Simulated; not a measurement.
# From one set of inputs to another, one input at a time

Model: silicon, its oxide and volatile SiO: active and passive oxidation, oxide removal in vacuum and hydrogen. Computed by a small Python program. Command: `OMP_NUM_THREADS=1 python calculate.py 3012356 3012357 out.jsonl sioeq ladder`. One thread of a shared host (Intel(R) Xeon(R) Processor @ 2.30GHz), about 0.01 s of CPU time with the checks.

Ideal gases, pure solids, standard pressure 1e5 Pa; N_Si = 49.9 atoms/nm^3, N_ox = 22.1 SiO2/nm^3, masses SiO 44.085 u and O2 31.998 u.

The inputs printed are set A. Inputs not listed in the table keep their values of set A, so the rows need not describe a real material.

Inputs (values chosen for the exercise, modelled on the Si-O-H system):

| quantity | value | unit |
|---|---|---|
| dH of Si + SiO2 -> 2 SiO(g) | 697.4 | kJ/mol |
| dS of Si + SiO2 -> 2 SiO(g) | 339 | J/(mol K) |
| temperature T | 1090 | K |
| total pressure p | 100000 | Pa |
| oxidant fraction y | 6.3 | ppm |
| gas diffusivity of the oxidant at 273 K and 1e5 Pa | 0.71 | cm^2/s |
| diffusivity ratio D(SiO)/D(oxidant) | 0.75 | - |
| boundary layer delta | 1.1 | cm |

Ambient: H2O in hydrogen.

Constants: R = 8.314462618 J/(mol K); k_B = 1.380649e-23 J/K.

Method:
- At the Si/SiO2 contact p_eq(SiO) = 1e5 Pa x exp[-(dH - T dS)/(2 R T)].
- Wagner's model: across one boundary layer the oxidant flows in and SiO out, Si + H2O -> SiO + H2, so p_SiO(surface) = p_ox/ratio of diffusivities. Oxide forms when this reaches p_eq: p_c = [D(SiO)/D(ox)] p_eq. D = D0 (T/273)^1.75 (1e5/p); etch rate when active = D p_ox/(delta k_B T N_Si). The oxidant pressure at the surface is taken as zero.
- p_ox = y p.

Each row keeps all changes above it:

| input moved | from | to | etch rate at min(p_ox, p_c) (nm/min) | temperature above which the surface stays bare (K) | p_ox/p_c |
|---|---|---|---|---|---|
| set A | - | - | 0.00607 | 1307.6 | 603.46 |
| dH of Si + SiO2 -> 2 SiO(g) (kJ/mol) | 697.4 | 680.9 | 0.01509 | 1276.7 | 242.83 |
| diffusivity ratio D(SiO)/D(oxidant) | 0.75 | 0.78 | 0.01569 | 1275.1 | 233.49 |
| boundary layer delta (cm) | 1.1 | 0.87 | 0.01984 | 1275.1 | 233.49 |
| oxidant fraction y (ppm) | 6.3 | 2.9 | 0.01984 | 1245.0 | 107.48 |
| dS of Si + SiO2 -> 2 SiO(g) (J/(mol K)) | 339 | 332 | 0.01302 | 1261.2 | 163.74 |
| gas diffusivity of the oxidant at 273 K and 1e5 Pa (cm^2/s) | 0.71 | 0.72 | 0.01321 | 1261.2 | 163.74 |
| total pressure p (Pa) | 100000 | 10000 | 0.13208 | 1177.6 | 16.37 |

Etch rate at min(p_ox, p_c) goes from 0.00607 to 0.132, a factor 21.8 in all. The largest single move comes from total pressure p (a factor 10.0), and dS of Si + SiO2 -> 2 SiO(g) works against it (a factor 0.656). Temperature above which the surface stays bare goes from 1310 to 1180, a factor 0.901 in all. The largest single move comes from total pressure p (a factor 0.934), and dS of Si + SiO2 -> 2 SiO(g) works against it (a factor 1.013). p_ox/p_c goes from 603 to 16.4, a factor 0.0271 in all. The largest single move comes from total pressure p (a factor 0.100), and dS of Si + SiO2 -> 2 SiO(g) works against it (a factor 1.52). The single moves hold for this order of the switches; the total does not depend on the order.

Extremes, crossings and ranges named in words are read from the listed rows.
